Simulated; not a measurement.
Silicon, its oxide and volatile SiO: active and passive oxidation, oxide removal in vacuum and hydrogen: one step, computed by a small program. Command: `OMP_NUM_THREADS=1 python calculate.py 3004055 3004056 out.jsonl sioeq walk`. One thread of a shared host (Intel(R) Xeon(R) Processor @ 2.30GHz), about 0.01 s of CPU time with the checks.

Ideal gases, pure solids, standard pressure 1e5 Pa; N_Si = 49.9 atoms/nm^3, N_ox = 22.1 SiO2/nm^3, masses SiO 44.085 u and O2 31.998 u.

Problem. Active or passive. At the Si/SiO2 contact p_eq(SiO) = 1e5 Pa x exp[-(dH - T dS)/(2 R T)]. Molecular flow: each O2 that sticks makes two SiO. The surface stays bare (active) while 2 s p_ox/sqrt(M_O2) < alpha p_eq/sqrt(M_SiO), so p_c = alpha p_eq sqrt(M_O2/M_SiO)/(2 s). Etch rate when active = 2 s x flux of O2/N_Si. p_ox = y p.

Inputs (values chosen for the exercise, modelled on the Si-O-H system):
```
quantity                               value       unit
dH of Si + SiO2 -> 2 SiO(g)            689.8     kJ/mol
dS of Si + SiO2 -> 2 SiO(g)              332  J/(mol K)
temperature T                           1070          K
total pressure p                           1         Pa
oxidant fraction y                     21000        ppm
sticking coefficient s                0.0061          -
evaporation coefficient alpha of SiO  0.0084          -
```

Ambient: O2 at low pressure (molecular flow).

Constants: R = 8.314462618 J/(mol K); u = 1.6605390666e-27 kg; k_B = 1.380649e-23 J/K.

Give: oxidant pressure p_ox; critical pressure p_c; p_ox/p_c; etch rate at min(p_ox, p_c); temperature above which the surface stays bare.

Solution.

oxidant pressure p_ox = 0.021 Pa

critical pressure p_c = 4.0024e-04 Pa

p_ox/p_c = 52.469

etch rate at min(p_ox, p_c) = 0.083602 nm/min

temperature above which the surface stays bare = 1191.7 K

Passive: oxide covers the surface; the rate given is the largest active one, reached just below p_c.
